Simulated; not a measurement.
Worked calculation: photoconductance decay in a wafer: bulk and surface recombination modes, and iron detection by pair splitting. Computed by a small Python program that keeps every step. Command: `OMP_NUM_THREADS=1 python calculate.py 3111075 3111076 out.jsonl pcd walk`. One thread of a shared host (Intel(R) Xeon(R) Processor @ 2.30GHz), about 0.01 s of CPU time with the checks. Intermediate numbers are printed to about 5 digits and carried at full precision; extremes and crossings named in words are read from the listed rows.

Both faces of the wafer have the same S; injection is low and all coefficients are constant. x runs from -W/2 to W/2.

Inputs (values chosen for the exercise, modelled on p-type silicon):

| quantity | value | unit |
|---|---|---|
| thickness W | 725 | micrometre |
| diffusivity D | 24.9 | cm^2/s |
| bulk lifetime tau_b without iron | 260 | microsecond |
| surface recombination velocity S | 2.9 | cm/s |
| absorption coefficient alpha | 41 | 1/cm |
| iron density [Fe] | 1.2e+10 | 1/cm^3 |
| electron cross section of Fe_i | 9.9e-15 | cm^2 |
| effective electron cross section of FeB | 4.8e-16 | cm^2 |
| thermal velocity v_th | 1.1e+07 | cm/s |
| boron density N_A | 1e+15 | 1/cm^3 |
| storage temperature T | 300 | K |

Constants: k_B = 8.617333262e-05 eV/K.

## Newton steps for the first mode

h = S W/(2 D). Solve f(b) = b sin b - h cos b = 0 from b = (pi/2) sqrt(h/(h + pi^2/4)), with f'(b) = (1 + h) sin b + b cos b; four steps.

h = 0.0042219

Steps:

| step | b | residual f(b) |
|---|---|---|
| 0 | 0.064921 | -1.2777e-06 |
| 1 | 0.064930 | 9.6500e-11 |
| 2 | 0.064930 | 0 |
| 3 | 0.064930 | 0 |
| 4 | 0.064930 | 0 |

## Decay rates of the even modes

Even modes cos(a x) obey b tan b = S W/(2 D) with b = a W/2, odd modes sin(a x) obey -b cot b = S W/(2 D); each decays at the rate 1/tau_b + D a^2.

The first four even modes: b, surface rate and decay time:

| n | b_n | surface rate D a^2 (1/s) | decay time (microsecond) |
|---|---|---|---|
| 0 | 0.0649 | 7.9888e+01 | 2.5471e+02 |
| 1 | 3.1429 | 1.8718e+05 | 5.2349e+00 |
| 2 | 6.2839 | 7.4823e+05 | 1.3297e+00 |
| 3 | 9.4252 | 1.6833e+06 | 5.9271e-01 |

## Effective lifetime

tau_eff is the decay time of the first mode. The surface time is 1/(D a^2) of that mode; shortcuts for it are W/(2 S), W^2/(pi^2 D) and their sum, whose error is sum/surface time - 1.

tau_eff = 254.71 microsecond

surface time = 12518 microsecond

W/(2 S) = 12500 microsecond

W^2/(pi^2 D) = 21.388 microsecond

error of the sum = 0.030295 %

tau_eff/tau_b = 0.97965

The surfaces are slow against diffusion, so W/(2 S) is the larger part. tau_eff is within 2.0 % of tau_b.

## Weights of the modes

Light from one face makes n(x, 0) proportional to exp(-alpha (x + W/2)). Only even modes carry the thickness average: weight c_n = [sin b/b] int n cos(a x) dx / (int cos^2(a x) dx x mean n), with int exp(-alpha (x + W/2)) cos(a x) dx = [alpha cos b (1 - E) + a sin b (1 + E)]/(alpha^2 + a^2), E = exp(-alpha W), and int cos^2 = W/2 + sin(2 b)/(2 a).

weights c_0 to c_5: 0.99983  0.00016  0.00001  0.00000  0.00000  0.00000

## The decay curve

Mean density = sum_n c_n exp(-t/tau_n) over 60 modes; the local decay time is -1/(d ln n/dt).

Decay:

| t / (W^2/(pi^2 D)) | t (microsecond) | mean density/start | local decay time (microsecond) |
|---|---|---|---|
| 0.02 | 0.428 | 0.99830 | 252.39 |
| 0.05 | 1.069 | 0.99577 | 252.87 |
| 0.10 | 2.139 | 0.99157 | 253.32 |
| 0.20 | 4.278 | 0.98325 | 253.84 |
| 0.50 | 10.694 | 0.95874 | 254.45 |
| 1.00 | 21.388 | 0.91930 | 254.67 |
| 2.00 | 42.777 | 0.84526 | 254.71 |

The local decay time goes from 252 to 255 microsecond against tau_eff = 255. Higher modes matter little here.

## Iron from pair splitting

Low-injection rates add: 1/tau = 1/tau_eff + v_th sigma [Fe], with sigma of FeB before and of Fe_i after the pairs are split; [Fe] = C (1/tau_after - 1/tau_before), C = 1/(v_th (sigma_i - sigma_FeB)); a 1 % change needs about [Fe] = 0.01 C/tau_eff. The value for FeB is an effective one that includes re-emission from its level.

lifetime with pairs = 250.66 microsecond

lifetime after splitting = 191.10 microsecond

factor C = 9.6506e+12 microsecond/cm^3

drop of the lifetime = 23.762 %

[Fe] for a 1 % change at this tau_eff = 3.7889e+08 1/cm^3

The other recombination paths cancel in the difference of rates, but they set how large the change is: 24 % is easy to see.

## Pairs form again

Association time tau_a = 5.7e5 (T/N_A) exp(0.66 eV/(k_B T)) s with T in K and N_A in 1/cm^3 (an empirical form); the unpaired share is exp(-t/tau_a).

tau_a = 348.62 min

time until 5 % have paired = 1072.9 s

time until 99 % have paired = 26.758 h

Checks made by the program: Newton steps against bracketing (relative difference below 1e-10); sum of 400 weights (relative difference below 1e-10).
